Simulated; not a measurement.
Repeaters on a long line.

k repeaters of size h (resistance R0/h, input and output capacitance h C0 each) cut the line into k parts: t = k [0.69 (R0/h)(c Lr/k + 2 h C0) + 0.38 r c (Lr/k)^2 + 0.69 r (Lr/k) h C0]. The best size is h = sqrt(R0 c/(r C0)) for any k. Switched capacitance c Lr + 2 k h C0.

Values chosen for this exercise:
```
symbol  value  unit                               meaning
R0       8600   ohm         resistance of a unit repeater
C0      0.031    fF  input capacitance of a unit repeater
Lr        450    um               length of the long line
```

r = 8.53451 ohm/um
c = 0.0247094 fF/um

The same in every row: best h = 28.341.

Result of one run:
```
k	t at best h (ps)	t at h/2 (ps)	capacitance at best h (fF)	capacitance at h/2 (fF)
3	11.169	12.333	16.391	13.755
```

What becomes of these results when the number of repeaters k is changed from 3 to 7, all else the same?

Result of the changed run:
```
k	t at best h (ps)	t at h/2 (ps)	capacitance at best h (fF)	capacitance at h/2 (fF)
7	9.5499	10.714	23.419	17.269
```

The whole series:
```
k	t at best h (ps)	t at h/2 (ps)	capacitance at best h (fF)	capacitance at h/2 (fF)
1	21.252	22.416	12.876	11.998
2	13.506	14.670	14.633	12.876
3	11.169	12.333	16.391	13.755
5	9.7413	10.905	19.905	15.512
7	9.5499	10.714	23.419	17.269
9	9.7705	10.935	26.933	19.026
13	10.687	11.851	33.962	22.540
20	12.826	13.990	46.262	28.690
```

The delay goes from 21.3 through a minimum of 9.55 (at k = 7 among the rows listed) to 12.8 ps; the continuous optimum is k = Lr sqrt(0.38 r c/(1.38 R0 C0)) = 6.64. At the best row, halving their size costs 12.2 % in delay and saves 26.3 % of the switched capacitance.

A small program, `OMP_NUM_THREADS=1 python calculate.py 2100006 2100007 out.jsonl`; Intel Xeon 2.30GHz, shared host, one thread, about 0.01 s.
